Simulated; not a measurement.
Inside a calculation: Schottky barriers and band offsets from neutrality levels. Values are carried at full precision from step to step, so a last printed digit may differ when a step is redone from the rounded ones.

Pinning factor S = 1/(1 + 0.1 (eps - 1)^2); depth of the neutrality level below vacuum PhiN = chi + Eg - EN. Barrier for electrons phi_n = S (WM - PhiN) + (PhiN - chi), for holes phi_p = Eg - phi_n; effective work function PhiN + S (WM - PhiN).

Constants: e^2/(4 pi eps0) = 14.39964547 eV angstrom.

Parameters, chosen for this exercise:
```
symbol  value  unit      meaning
Eg1     1.43   eV        gap of material 1, near GaAs
chi1    4.19   eV        its electron affinity
eps1    10.73            its optical dielectric constant
EN1     0.51   eV        its neutrality level above the valence top
WM      3.83   eV        work function of a metal
Eg2     5.69   eV        gap of material 2, near HfO2
chi2    2.35   eV        its electron affinity
eps2    4.1              its optical dielectric constant
EN2     3.49   eV        its neutrality level above the valence top
dl      3.5    angstrom  width of the interface dipole layer
ei      2                its dielectric constant
```

## Barrier of a metal contact

Compare with the Schottky-Mott value WM - chi (S = 1) and full pinning (S = 0).

S = 0.0955
PhiN = 5.110 eV
phi_n = 0.798 eV
phi_p = 0.632 eV
phi_n for S = 1 and S = 0 (eV): [-0.360, 0.920]

The barrier lies 10 % of the way from the pinned to the Schottky-Mott value.

## Band offsets of two materials

Offset of the conduction edges, dEc = Ec(2) - Ec(1) = (chi1 - PhiN1) - (chi2 - PhiN2) + S (PhiN1 - PhiN2), PhiN = chi + Eg - EN, S = 1/(1 + 0.1 (eps - 1)^2) of the material with the wider gap; dEv = Ev(1) - Ev(2) = Eg2 - Eg1 - dEc.

Compare with the affinity rule (S = 1) and aligned neutrality levels (S = 0).

PhiN1, PhiN2 (eV): [5.110, 4.550]

S = 0.5099
dEc = 1.566 eV
dEv = 2.694 eV
dEc for S = 1 and S = 0 (eV): [1.840, 1.280]

As a gate insulator on material 1, material 2 should offer 1 eV at each edge; it does at both (smaller barrier 1.57 eV, for electrons).

## The density of gap states that S implies

S and PhiN are those of material 1, from the metal contact. In the picture of a dipole layer, S = 1/(1 + 4 pi (e^2/4 pi eps0) D dl/ei) with D states per area and energy. The charge in the gap states is D (WM - PhiN) S electrons missing per area, and the dipole step is (1 - S)(WM - PhiN). 1 angstrom^-2 = 1e16 cm^-2.

D = 2.990e+14 1/(cm^2 eV)
electrons missing from the gap states (negative: in excess) = -3.66e+13 cm^-2
dipole step = -1.158 eV

A surface holds about 1e15 atoms per cm^2, so 3.7 % of an electron per atom makes this step.

## Checks

- Offset for S = 1 against the difference of the affinities (eV): both 1.840.

A small program; command `OMP_NUM_THREADS=1 python calculate.py 1880814 1880815 out.jsonl`; about 0.01 s on one thread of a shared Intel(R) Xeon(R) Processor @ 2.30GHz.
